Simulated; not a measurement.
From one set of inputs to another, one input at a time: sublimation growth of silicon carbide: vapour species, transport through an inert gas, growth rate and heat balance. Computed by a small Python program. Command: `OMP_NUM_THREADS=1 python calculate.py 3120089 3120090 out.jsonl pvt ladder`. One thread of a shared host (Intel(R) Xeon(R) Processor @ 2.30GHz), about 0.01 s of CPU time with the checks.

One-dimensional transport from source to seed; both surfaces are in equilibrium with SiC and carbon. Silicon is in excess in the vapour, so the carbon flux sets the growth. Molar volume of SiC 12.47 cm^3/mol; masses 28.09, 68.18 and 52.11 g/mol for Si, Si2C and SiC2.

The inputs printed are set A. Inputs not listed in the table keep their values of set A, so the rows need not describe a real material.

Inputs (values chosen for the exercise, of the order of those over SiC in contact with graphite):
```
quantity                             value      unit
A(Si)                                12.81         -
B(Si)                                27540         K
A(Si2C)                              14.91         -
B(Si2C)                              34170         K
A(SiC2)                               15.1         -
B(SiC2)                              34070         K
seed temperature T                    2370         K
source less seed temperature           130         K
gap L                                  1.6        cm
inert gas pressure p                   340        Pa
diffusivity at 273 K and 1e5 Pa       0.12    cm^2/s
temperature exponent of D             1.61         -
sticking coefficient alpha               1         -
thermal conductivity of the crystal   0.24  W/(cm K)
heat released per mole of SiC          612    kJ/mol
boule length                           1.4        cm
```

Constants: k_B = 1.380649e-23 J/K; u = 1.6605390666e-27 kg; N_A = 6.02214076e+23 1/mol.

Method:
- log10(p_i/Pa) = A_i - B_i/T.
- Si/C = (p_Si + 2 p_Si2C + p_SiC2)/(p_Si2C + 2 p_SiC2); the carbon carried is p_Si2C + 2 p_SiC2.
- D = D0 (T_m/273)^n (1e5/p) at the mean temperature T_m. Flux of species i: J_i = (p_source - p_seed)/(R_d + R_i), R_d = k_B T_m L/D, R_i = 2 sqrt(2 pi m_i k_B T_m)/alpha for the two surfaces. Growth rate = (J_Si2C + 2 J_SiC2) V_m/N_A.
- Excess silicon = (J_Si + 2 J_Si2C + J_SiC2)/(J_Si2C + 2 J_SiC2) - 1.
- The heat of growth q = rate x heat/V_m must flow back through the boule and raises its face by q h/k. With the back of the boule held at T, the face sits at T + x where x = q(T + x, dT - x) h/k; other heat flows are left out.

Each row keeps all changes above it:
```
input moved                                     from    to  rate with self-heating (mm/h)  Si/C in the vapour at the seed  R_d/R_i for SiC2
set A                                              -     -                        0.96067                          1.9688            16.633
thermal conductivity of the crystal (W/(cm K))  0.24  0.19                        0.95436                          1.9688            16.633
boule length (cm)                                1.4  0.97                        0.96364                          1.9688            16.633
sticking coefficient alpha                         1  0.61                        0.92961                          1.9688            10.146
source less seed temperature (K)                 130    34                        0.11964                          1.9688            10.373
diffusivity at 273 K and 1e5 Pa (cm^2/s)        0.12   0.1                        0.10153                          1.9688            12.447
seed temperature T (K)                          2370  2300                        0.03972                          2.2094            12.865
gap L (cm)                                       1.6   4.4                        0.01522                          2.2094            35.380
```

Rate with self-heating goes from 0.961 to 0.0152, a factor 0.0158 in all. The largest single move comes from source less seed temperature (a factor 0.129). Si/C in the vapour at the seed goes from 1.97 to 2.21, a factor 1.12 in all. The largest single move comes from seed temperature T (a factor 1.12). R_d/R_i for SiC2 goes from 16.6 to 35.4, a factor 2.13 in all. The largest single move comes from gap L (a factor 2.75), and sticking coefficient alpha works against it (a factor 0.610). The single moves hold for this order of the switches; the total does not depend on the order.

Caution (rows set A, thermal conductivity of the crystal, boule length, sticking coefficient alpha): the vapour is not dilute in the inert gas, so convective (Stefan) flow, left out here, raises the flux.

Extremes, crossings and ranges named in words are read from the listed rows.
